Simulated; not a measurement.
# Ellingham lines: oxide stability, oxygen pressures, gas ratios and reactions at interfaces, step by step

A worked calculation. Computed by a small Python program that keeps every step. Command: `OMP_NUM_THREADS=1 python calculate.py 3019098 3019099 out.jsonl elling walk`. One thread of a shared host (Intel(R) Xeon(R) Processor @ 2.30GHz), about 0.01 s of CPU time with the checks. Intermediate numbers are printed to about 7 digits and carried at full precision; extremes and crossings named in words are read from the listed rows.

dG = dH - T dS with constant dH and dS, pure solids at unit activity unless said otherwise, pressures in bar. The gas reaction is 2 H2 + O2 -> 2 H2O. Melting, changes of phase, lower oxides and carbides, which would bend or add lines, are left out.

Inputs (values chosen for the exercise, modelled on CoO (oxide 1) and SiO2 (oxide 2)): dH of oxide 1 = -471.4 kJ/mol O2; dS of oxide 1 = -144 J/(mol K); dH of oxide 2 = -898.9 kJ/mol O2; dS of oxide 2 = -177 J/(mol K); dH of the gas reaction = -492 kJ/mol O2; dS of the gas reaction = -110 J/(mol K); metal atoms per O2 in oxide 1, n = 2; activity of metal 1 in an alloy = 0.3; temperature T = 825 K; gas ratio supplied, reducing over oxidising = 6.8; dH of 2 C + O2 -> 2 CO = -223 kJ/mol O2; dS of 2 C + O2 -> 2 CO = 175 J/(mol K).

Reactions per mole of O2: 2 Co + O2 -> oxide 1; Si + O2 -> oxide 2. Gas buffer: H2/H2O.

Constants: R = 8.314462618 J/(mol K).

## Free energies and dissociation pressures

dG = dH - T dS; metal and oxide coexist at log10 p(O2) = dG/(R T ln 10).

dG of oxide 1 = -352.6 kJ/mol O2

dG of oxide 2 = -752.875 kJ/mol O2

log10 p(O2) of oxide 1 = -22.32433

log10 p(O2) of oxide 2 = -47.66714

Oxide 2 lies lower, so its metal takes oxygen from the other oxide. Such pressures are far below any vacuum and are set only by buffers.

## Displacement at an interface

Metal 2 + oxide 1 -> metal 1 + oxide 2 has dG_x = dG_2 - dG_1 per mole of O2 moved. With metal 1 dissolved at activity a the reaction gains n R T ln a; it is at equilibrium for log10 a* = -dG_x/(n R T ln 10). The lines cross at T_x = (dH_2 - dH_1)/(dS_2 - dS_1).

dG_x, pure metals = -400.275 kJ/mol O2

dG_x at the activity a = -416.7921 kJ/mol O2

log10 a* = 12.67140

Crossing temperature T_x: none between 300 and 2500 K

Metal 2 reduces oxide 1 at any activity of metal 1 up to 1, since a* is not below 1: an interlayer of oxide 2 grows. Compounds of the two metals and mixed oxides are left out and can change the verdict.

## The gas buffer

log10 p(O2) of the gas = dG_gas/(R T ln 10) - 2 log10(ratio); an oxide is in equilibrium with the ratio log10 r* = (dG_gas - dG_oxide)/(2 R T ln 10).

dG of the gas reaction = -401.25 kJ/mol O2

log10 p(O2) of the gas = -27.06955

log10 r* of oxide 1 = -1.540100

log10 r* of oxide 2 = 11.13130

The gas oxidises metal 2 and keeps metal 1 clean: selective oxidation. The window for selective oxidation is 12.67 decades of the ratio wide.

## Temperature at which the supplied gas reduces oxide 1; reduction by carbon

With r* the gas ratio in equilibrium with oxide 1 (a higher ratio reduces it), r* = ratio at T_r = (dH_gas - dH_1)/(dS_gas - dS_1 + 2 R ln ratio), given only if between 300 and 2500 K. Carbon reduces oxide 1 at 1 bar of CO above T_C = (dH_C - dH_1)/(dS_C - dS_1); log10 p(CO) at T = (dG_1 - dG_C)/(2 R T ln 10).

T_r: none between 300 and 2500 K

T_C = 778.6834 K

log10 p(CO) = 0.4677283

The CO line falls with T because the reaction makes gas, while oxide lines rise, so they cross. Pumping CO down to 1e-6 bar lowers T_C to 453 K, where kinetics, not equilibrium, decide.

## The diagram

dG = dH - T dS for each reaction; the gas line is dG_gas - 2 R T ln(ratio), that is R T ln p(O2) of the supplied gas; the ratio in equilibrium with an oxide is log10 r* = (dG_gas - dG_oxide)/(2 R T ln 10).

Lines (kJ/mol O2):
```
T (K)  oxide 1  oxide 2  supplied gas  log10 r* 1  log10 r* 2
500     -399.4  -810.40     -452.9382   -1.963984    19.50403
650     -377.8  -783.85     -441.2196   -1.715674    14.59930
800     -356.2  -757.30     -429.5011   -1.560479    11.53384
950     -334.6  -730.75     -417.7825   -1.454294     9.43642
1100    -313.0  -704.20     -406.0640   -1.377068     7.91102
1250    -291.4  -677.65     -394.3455   -1.318377     6.75172
1400    -269.8  -651.10     -382.6269   -1.272262     5.84084
1600    -241.0  -615.70     -367.0022   -1.224225     4.89200
```

Oxide 1 is reduced in the supplied gas at all these T. Oxide 2 is stable in the supplied gas at all these T. The gap of log10 r* between the oxides goes from 21.5 to 6.1 decades: it is the difference in dG over 2 R T ln 10.

Checks made by the program: the equilibrium ratio against the equilibrium constant of the reduction (relative difference below 1e-10).
